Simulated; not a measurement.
Transient enhanced diffusion after implantation: plus-n interstitials, dissolving clusters and loss to the surface. Changing the hold time t. Computed by a small Python program. Command: `OMP_NUM_THREADS=1 python calculate.py 3007749 3007750 out.jsonl ted sweep`. One thread of a shared host (Intel(R) Xeon(R) Processor @ 2.30GHz), about 0.01 s of CPU time with the checks.

The implant leaves n Q interstitials in clusters at depth R_p. While clusters last they hold the free interstitials at a supersaturation S = C_I/C_I*; interstitials drain to the surface, and the part f_I of the dopant diffusion that uses interstitials speeds up in proportion to S.

Inputs (values chosen for the exercise, modelled on boron in silicon):
```
quantity                                        value      unit
dopant prefactor D0                             0.904    cm^2/s
dopant activation energy E                       3.49        eV
interstitial share f_I of the diffusion             1         -
prefactor of D_I C_I*                         1.5e+26  1/(cm s)
activation energy of D_I C_I*                    4.97        eV
prefactor S0 of the supersaturation           4.3e-05         -
energy E_S of the supersaturation                1.46        eV
implant dose Q                                2.5e+14    1/cm^2
interstitials kept per ion n                        1         -
depth of the damage R_p                           9.2        nm
surface recombination length L_s                  1.3        nm
starting width of the dopant profile sigma_0      6.3        nm
anneal (peak) temperature T                       700         C
```

Anneal: isothermal.

Constants: k_B = 8.617333262e-05 eV/K.

Method:
- D* = D0 exp(-E/(k_B T)); D_I C_I* = P0 exp(-E_I/(k_B T)); S = 1 + S0 exp(E_S/(k_B T)); flux to the surface J = D_I C_I* (S - 1)/(R_p + L_s); D/D* = f_I S + (1 - f_I)/S, taking vacancies as depleted to 1/S. 1 nm = 1e-7 cm.
- Temperatures in kelvin are T(C) + 273.15.
- Isothermal: T is constant for the time t. Integrate dN/dt = -J while N > 0 from N = n Q, and d(Dt)/dt = D* (D/D*) while N > 0, D* afterwards; sigma^2 = sigma_0^2 + 2 (Dt).

One run for each value; columns: (1) hold time t (s); (2) budget (Dt) with the transient (cm^2); (3) final width sigma (nm); (4) width without the transient (nm); (5) share of interstitials left:
```
(1)           (2)     (3)     (4)      (5)
0.1    1.1937e-16   6.302  6.3000  1.00000
0.4    4.7747e-16   6.308  6.3000  0.99999
2      2.3874e-15   6.338  6.3000  0.99997
7      8.3558e-15   6.431  6.3001  0.99989
30     3.5811e-14   6.845  6.3004  0.99951
100    1.1937e-13   7.973  6.3012  0.99837
400    4.7747e-13  11.627  6.3048  0.99347
2000   2.3874e-12  22.741  6.3241  0.96736
7000   8.3558e-12  41.362  6.3841  0.88576
30000  3.5811e-11  84.863  6.6530  0.51038
```

Over the rows, budget (Dt) with the transient (cm^2) rises from 1.19e-16 to 3.58e-11 (exponent d ln y / d ln x about 1.0 throughout); final width sigma (nm) rises from 6.30 to 84.9 (exponent d ln y / d ln x 6.5e-4 between the first rows and 0.49 between the last); width without the transient (nm) rises from 6.30 to 6.65. The exponent of budget (Dt) with the transient stays at 1: the rate is constant over this span.

Caution (all rows): at doses this high heavy ions amorphise the silicon, boron forms immobile clusters with interstitials, and loops may form; each changes the number of interstitials released. Caution (all rows): a constant S is a simplification: real clusters ripen, so S falls during the anneal; extrinsic diffusion, dopant clustering and the effect of the surface on the dopant profile are ignored.
